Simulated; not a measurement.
Thermodynamics of metal silicides: hull, first phase, silicon consumed, nucleation and stability against SiO2. From one set of inputs to another, one input at a time. Computed by a small Python program. Command: `OMP_NUM_THREADS=1 python calculate.py 3026201 3026202 out.jsonl silphase ladder`. One thread of a shared host (Intel(R) Xeon(R) Processor @ 2.30GHz), about 0.01 s of CPU time with the checks.

Entropies of formation of the solids are neglected, so heats stand for free energies. Si fractions: M2Si 0.3333, MSi 0.5000, MSi2 0.6667.

The inputs printed are set A. Inputs not listed in the table keep their values of set A, so the rows need not describe a real material.

Inputs (values chosen for the exercise, for a model metal): heat of formation of M2Si = -44.1 kJ/mol atoms; heat of formation of MSi = -49.1 kJ/mol atoms; heat of formation of MSi2 = -26.5 kJ/mol atoms; molar volume of M = 9.09 cm^3/mol; molar volume of Si = 12.06 cm^3/mol; Si fraction x_e at the lowest liquidus = 0.35; metal thickness t = 34 nm; dG of SiO2 at 900 K per mole of O2 = -750 kJ/mol; dG of the oxide of M at 900 K per mole of O2 = 74.9 kJ/mol.

Phases: M2Si, MSi, MSi2.

volumes of the three phases per mole of M (cm^3/mol): [13.1, 18.1, 28]

resistivities of the three phases (microohm cm): [64, 30, 22]

Method:
- Effective heat of formation: at the interface the mixture has the Si fraction x_e; the limiting element scales the heat, H_eff = H x_e/x if x_e < x, H (1 - x_e)/(1 - x) otherwise. The rule names the most negative as the first phase; its restriction to congruently melting phases is left out here.
- Per phase M_a Si_b, for ample silicon (not limited to t_Si): silicide thickness = t V/V_M; silicon consumed = t (b/a) V_Si/V_M; net volume change = V/(V_M + (b/a) V_Si) - 1; the top surface lies (silicide thickness - silicon consumed) above the old interface; sheet resistance = resistivity/thickness.
- Per mole of O2: M + SiO2 -> oxide of M + (1/b) M_a Si_b has dG = G(oxide of M) - G(SiO2) + ((a + b)/b) H for each silicide; without silicide the last term is absent.

Each row keeps all changes above it:
```
input moved                                             from     to  most negative H_eff (kJ/mol atoms)  sheet resistance of MSi (ohm)  lowest dG (kJ/mol O2)
set A                                                      -      -                            -42.9975                         4.4313                  692.6
metal thickness t (nm)                                    34     30                            -42.9975                         5.0221                  692.6
heat of formation of MSi (kJ/mol atoms)                -49.1    -42                            -42.9975                         5.0221                  692.6
molar volume of M (cm^3/mol)                            9.09   6.59                            -42.9975                         3.6409                  692.6
Si fraction x_e at the lowest liquidus                  0.35    0.2                            -26.4600                         3.6409                  692.6
heat of formation of M2Si (kJ/mol atoms)               -44.1  -45.2                            -27.1200                         3.6409                  689.3
dG of the oxide of M at 900 K per mole of O2 (kJ/mol)   74.9   -315                            -27.1200                         3.6409                  299.4
heat of formation of MSi2 (kJ/mol atoms)               -26.5  -29.1                            -27.1200                         3.6409                  299.4
```

Where does the difference come from?

Most negative H_eff goes from -43.0 to -27.1, +15.9 in all. The largest single move comes from Si fraction x_e at the lowest liquidus (+16.5). Sheet resistance of MSi goes from 4.43 to 3.64, a factor 0.822 in all. The largest single move comes from molar volume of M (a factor 0.725), and metal thickness t works against it (a factor 1.13). Lowest dG goes from 693 to 299, a factor 0.432 in all. The largest single move comes from dG of the oxide of M at 900 K per mole of O2 (a factor 0.434). The single moves hold for this order of the switches; the total does not depend on the order.

Extremes, crossings and ranges named in words are read from the listed rows.
